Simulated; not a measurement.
Inside a calculation: Schottky barriers and band offsets from neutrality levels. Values are carried at full precision from step to step, so a last printed digit may differ when a step is redone from the rounded ones.

Pinning factor S = 1/(1 + 0.1 (eps - 1)^2); depth of the neutrality level below vacuum PhiN = chi + Eg - EN. Barrier for electrons phi_n = S (WM - PhiN) + (PhiN - chi), for holes phi_p = Eg - phi_n; effective work function PhiN + S (WM - PhiN).

Constants: e^2/(4 pi eps0) = 14.39964547 eV angstrom.

Values chosen for the exercise: Eg1 = 3.26 eV (gap of material 1, near SiC); chi1 = 3.31 eV (its electron affinity); eps1 = 6.7 (its optical dielectric constant); EN1 = 1.69 eV (its neutrality level above the valence top); WM = 4.52 eV (work function of a metal); Eg2 = 5.21 eV (gap of material 2, near Si3N4); chi2 = 2.04 eV (its electron affinity); eps2 = 3.74 (its optical dielectric constant); EN2 = 2.44 eV (its neutrality level above the valence top); dl = 4 angstrom (width of the interface dipole layer); ei = 1 (its dielectric constant).

## Barrier of a metal contact

Compare with the Schottky-Mott value WM - chi (S = 1) and full pinning (S = 0).

S = 0.2353
PhiN = 4.880 eV
phi_n = 1.485 eV
phi_p = 1.775 eV
phi_n for S = 1 and S = 0 (eV): 1.210  1.570

The barrier lies 24 % of the way from the pinned to the Schottky-Mott value.

## Band offsets of two materials

Offset of the conduction edges, dEc = Ec(2) - Ec(1) = (chi1 - PhiN1) - (chi2 - PhiN2) + S (PhiN1 - PhiN2), PhiN = chi + Eg - EN, S = 1/(1 + 0.1 (eps - 1)^2) of the material with the wider gap; dEv = Ev(1) - Ev(2) = Eg2 - Eg1 - dEc.

Compare with the affinity rule (S = 1) and aligned neutrality levels (S = 0).

PhiN1, PhiN2 (eV): 4.880  4.810

S = 0.5712
dEc = 1.240 eV
dEv = 0.710 eV
dEc for S = 1 and S = 0 (eV): 1.270  1.200

As a gate insulator on material 1, material 2 should offer 1 eV at each edge; it fails at the valence edge (smaller barrier 0.71 eV, for holes).

## The density of gap states that S implies

S and PhiN are those of material 1, from the metal contact. In the picture of a dipole layer, S = 1/(1 + 4 pi (e^2/4 pi eps0) D dl/ei) with D states per area and energy. The charge in the gap states is D (WM - PhiN) S electrons missing per area, and the dipole step is (1 - S)(WM - PhiN). 1 angstrom^-2 = 1e16 cm^-2.

D = 4.489e+13 1/(cm^2 eV)
electrons missing from the gap states (negative: in excess) = -3.80e+12 cm^-2
dipole step = -0.275 eV

A surface holds about 1e15 atoms per cm^2, so 0.4 % of an electron per atom makes this step.

## Checks

- Offset for S = 1 against the difference of the affinities (eV): both 1.270.

A small program; command `OMP_NUM_THREADS=1 python calculate.py 1880644 1880645 out.jsonl`; about 0.01 s on one thread of a shared Intel(R) Xeon(R) Processor @ 2.30GHz.
